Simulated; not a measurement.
Worked calculation: low-temperature mobility of a two-dimensional electron gas with static screening. Computed by a small Python program that keeps every step. Command: `OMP_NUM_THREADS=1 python calculate.py 3025680 3025681 out.jsonl twodeg walk`. One thread of a shared host (Intel(R) Xeon(R) Processor @ 2.30GHz), about 0.01 s of CPU time with the checks. Intermediate numbers are printed to about 5 digits and carried at full precision; extremes and crossings named in words are read from the listed rows.

One subband is filled, the gas is degenerate and scatters at the Fermi circle; one permittivity serves on both sides of the interface. All formulas are in SI units, masses times m_0. Piezoelectric and polar phonons are left out, and n_s is taken as set by a gate, independent of N_i.

Inputs (values chosen for the exercise, modelled on a GaN heterojunction):
```
quantity,value,unit
in-plane mass m,0.205,m_0
mass across the layer m_z,0.205,m_0
permittivity eps,9.71,-
valley degeneracy g_v,1,-
sheet density n_s,3.5e+12,1/cm^2
depletion charge N_d,3e+10,1/cm^2
roughness height Delta,0.21,nm
correlation length Lambda,6.5,nm
remote charge density N_i,1.5e+12,1/cm^2
distance d of the charges from the interface,5.9,nm
density rho,6150,kg/m^3
sound velocity v_l,7860,m/s
deformation potential D_A,9.2,eV
temperature T,20,K
```

Wave function: Fang-Howard. Roughness spectrum: exponential.

Constants: m_0 = 9.1093837015e-31 kg; e = 1.602176634e-19 C; eps_0 = 8.8541878128e-12 F/m; hbar = 1.054571817e-34 J s; k_B = 1.380649e-23 J/K.

## Fermi circle, screening and layer thickness

k_F = sqrt(2 pi n_s/g_v); E_F = hbar^2 k_F^2/(2 m); q_TF = g_v m e^2/(2 pi eps eps_0 hbar^2); Fang-Howard parameter b = [12 m_z e^2 (N_d + 11 n_s/32)/(eps eps_0 hbar^2)]^(1/3), mean depth 3/b; effective field F = e (N_d + n_s/2)/(eps eps_0).

k_F = 0.46895 1/nm

E_F = 40.871 meV

q_TF = 0.79793 1/nm

b = 0.90527 1/nm

mean depth = 3.3139 nm

effective field F = 0.33171 MV/cm

q_TF/(2 k_F) = 0.85: screening is weak for back-scattering.

## The integrands at a few angles

Form factors with u = q/b: screening G(q) = [1 + 9u/8 + 3u^2/8]/(1 + u)^3, remote charge P(q) = exp(-q d)/(1 + u)^3. Dielectric function eps(q) = 1 + q_TF G(q)/q, with q = 2 k_F sin(theta/2). Roughness: <|U|^2> = (e F)^2 S(q), S = pi Delta^2 Lambda^2/(1 + q^2 Lambda^2/2)^(3/2). Remote charges: <|U|^2> = N_i [e^2 P(q)/(2 eps eps_0 q)]^2. The last two columns are (m/(pi hbar^3)) <|U|^2>/eps(q)^2.

Integrands (1e9/(s rad)):
```
theta (degrees),q (1/nm),G,eps(q),roughness,remote charges
5,0.04091,0.92101,18.964,22.12,1.3325e+04
15,0.12242,0.79219,6.163,146.02,3.2793e+03
30,0.24274,0.65147,3.141,252.46,3.9942e+02
60,0.46895,0.48123,1.819,188.83,7.5214e+00
90,0.66319,0.38943,1.469,117.69,2.6371e-01
135,0.86650,0.32285,1.297,71.91,8.6510e-03
180,0.93789,0.30426,1.259,61.02,2.6645e-03
```

## Interface roughness

1/tau_t = (m/(pi hbar^3)) int_0^pi (1 - cos theta) <|U|^2>/eps(q)^2 dtheta; the quantum rate 1/tau_q drops the factor (1 - cos theta); 200 Gauss-Legendre points in s with theta = pi s^2, s from 0 to 1; mu = e tau_t/m.

tau_t, roughness = 3.4667 ps

tau_q, roughness = 2.5532 ps

roughness mobility = 29743 cm^2/(V s)

tau_t/tau_q, roughness = 1.3578

k_F Lambda = 3.05.

## Remote charges

The formulas are those given above.

tau_t, charges = 19.383 ps

tau_q, charges = 0.29954 ps

remote-charge mobility = 1.6630e+05 cm^2/(V s)

tau_t/tau_q, charges = 64.710

With D = d + 3/b = 9.21 nm, k_F D = 4.32 and q_TF D = 7.35. When both are large, only small angles survive the factor exp(-2 q D) and tau_t/tau_q tends to (2 k_F D)^2, here 74.7, close to the computed ratio.

## Acoustic phonons

Unscreened deformation potential in equipartition: 1/tau = m D_A^2 k_B T I/(rho v_l^2 hbar^3), I = int |psi|^4 dz = 3 b/16 for the Fang-Howard function (used for both wave-function options); mu = e tau/m. Bloch-Grueneisen temperature T_BG = 2 hbar v_l k_F/k_B.

acoustic mobility = 2.0104e+05 cm^2/(V s)

T_BG = 56.308 K

Caution: T is below the Bloch-Grueneisen temperature T_BG, so equipartition fails: the acoustic mobility is only a lower bound and the acoustic share of 1/mu is overstated.

## All together

At the Fermi circle the rates add, so 1/mu is the sum; sheet resistance 1/(n_s e mu); mean free path hbar k_F mu/e; the quantum time adds the rates 1/tau_q, with the isotropic acoustic rate e/(m mu).

Mobilities:
```
process,mu (cm^2/(V s)),share of 1/mu (%)
roughness,29743,75.369
remote charges,1.6630e+05,13.480
acoustic phonons,2.0104e+05,11.151
```

mobility mu = 22417 cm^2/(V s)

sheet resistance = 79.550 ohm

mean free path = 691.95 nm

Dingle ratio tau_t/tau_q = 9.8578

The largest single share of 1/mu (75 %) belongs to roughness: the field presses the gas against the interface, and the rate goes as F^2. The Dingle ratio of 9.86 marks small-angle scattering by a smooth potential.

Checks made by the program: angular integral against adaptive quadrature (relative difference below 1e-10).
